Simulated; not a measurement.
# Silicon, its oxide and volatile SiO: active and passive oxidation, oxide removal in vacuum and hydrogen, step by step

A worked calculation. Computed by a small Python program that keeps every step. Command: `OMP_NUM_THREADS=1 python calculate.py 3008349 3008350 out.jsonl sioeq walk`. One thread of a shared host (Intel(R) Xeon(R) Processor @ 2.30GHz), about 0.01 s of CPU time with the checks. Intermediate numbers are printed to about 7 digits and carried at full precision; extremes and crossings named in words are read from the listed rows.

Ideal gases, pure solids, standard pressure 1e5 Pa; N_Si = 49.9 atoms/nm^3, N_ox = 22.1 SiO2/nm^3, masses SiO 44.085 u and O2 31.998 u.

Inputs (values chosen for the exercise, modelled on the Si-O-H system): dH of Si + SiO2 -> 2 SiO(g) = 694.6 kJ/mol; dS of Si + SiO2 -> 2 SiO(g) = 332 J/(mol K); dH of Si + 2 H2O -> SiO2 + 2 H2 = -417.3 kJ/mol; dS of Si + 2 H2O -> SiO2 + 2 H2 = -62.4 J/(mol K); temperature T = 1460 K; total pressure p = 100000 Pa; oxidant fraction y = 0.58 ppm; gas diffusivity of the oxidant at 273 K and 1e5 Pa = 0.75 cm^2/s; diffusivity ratio D(SiO)/D(oxidant) = 0.75; boundary layer delta = 0.39 cm; oxide thickness d = 1.6 nm; evaporation coefficient alpha of SiO = 0.025.

Ambient: H2O in hydrogen.

Constants: R = 8.314462618 J/(mol K); u = 1.6605390666e-27 kg; k_B = 1.380649e-23 J/K; e = 1.602176634e-19 C; N_A = 6.02214076e+23 1/mol.

## SiO pressure over Si and SiO2

At the Si/SiO2 contact p_eq(SiO) = 1e5 Pa x exp[-(dH - T dS)/(2 R T)]. Free evaporation: flux = alpha p_eq/sqrt(2 pi M k_B T); two SiO remove one SiO2, so the oxide thins at flux/(2 N_ox).

p_eq(SiO) = 17.60431 Pa

evaporation flux = 4570.683 1/(nm^2 s)

thinning rate = 103.4091 nm/s

time to remove the oxide in vacuum = 0.01547252 s

p_eq rises a decade for each 118 K. Caution: real oxides go by voids that nucleate and spread, which takes longer than uniform thinning.

## Active or passive

At the Si/SiO2 contact p_eq(SiO) = 1e5 Pa x exp[-(dH - T dS)/(2 R T)]. Wagner's model: across one boundary layer the oxidant flows in and SiO out, Si + H2O -> SiO + H2, so p_SiO(surface) = p_ox/ratio of diffusivities. Oxide forms when this reaches p_eq: p_c = [D(SiO)/D(ox)] p_eq. D = D0 (T/273)^1.75 (1e5/p); etch rate when active = D p_ox/(delta k_B T N_Si). The oxidant pressure at the surface is taken as zero. p_ox = y p.

oxidant pressure p_ox = 0.058 Pa

critical pressure p_c = 13.20324 Pa

p_ox/p_c = 0.004392863

etch rate at min(p_ox, p_c) = 1.251331 nm/min

temperature above which the surface stays bare = 1227.184 K

Active: the surface is free of oxide and is etched in step with the oxidant pressure.

## Can hydrogen reduce the oxide directly?

Si + 2 H2O = SiO2 + 2 H2 is in equilibrium at p(H2O)/p(H2) = exp[(dH - T dS)/(2 R T)].

equilibrium water fraction = 1.461949 ppm

p_c over the pressure for direct reduction = 90.31256

Direct reduction needs under 1.5 ppm of water, whereas the SiO route tolerates 130 ppm: a hydrogen bake cleans through SiO, helped by low total pressure.

## Removing the oxide in this ambient

The net loss of SiO is the evaporation flux alpha p_eq/sqrt(2 pi M k_B T) in series with diffusion, D(SiO) p_eq/(delta k_B T) with D(SiO) = ratio x D0 (T/273)^1.75 (1e5/p), less the oxidant supply, p_ox/p_c times that diffusion flux; time = 2 N_ox d/flux; none if the net flux is not positive (shown as 0).

net flux of SiO = 224.1900 1/(nm^2 s)

bake time = 0.3154467 s

The bake takes 20 times as long as in vacuum.

## The boundary against temperature

The formulas are those given above.

Boundary:
```
T (K)  p_eq(SiO) (Pa)      p_c (Pa)   p_c/p (ppm)  largest etch rate, at p_ox = p_c (nm/min)  state at p_ox
973      1.063294e-05  7.974702e-06  7.974702e-05                               1.269050e-04        passive
1048     2.295716e-04  1.721787e-04  1.721787e-03                               2.896875e-03        passive
1123     3.288245e-03  2.466184e-03  2.466184e-02                               4.370083e-02        passive
1198     3.374918e-02  2.531188e-02  2.531188e-01                               4.708109e-01        passive
1273     2.632685e-01  1.974514e-01  1.974514e+00                               3.843802e+00         active
1348     1.634035e+00  1.225527e+00  1.225527e+01                               2.490403e+01         active
1423     8.366570e+00  6.274927e+00  6.274927e+01                               1.327981e+02         active
1498     3.637560e+01  2.728170e+01  2.728170e+02                               6.000462e+02         active
```

From 973 to 1498 K the tolerated oxidant rises by 6.5 decades, with the slope dH/2 = 3.60 eV. The given ambient is active in 4 of the eight rows. At 973 K a bare surface needs under 8.0e-6 Pa of oxidant, which is why cool epitaxy needs ultraclean gas, low pressure or high vacuum.

Checks made by the program: van 't Hoff slope (relative difference below 1e-10).
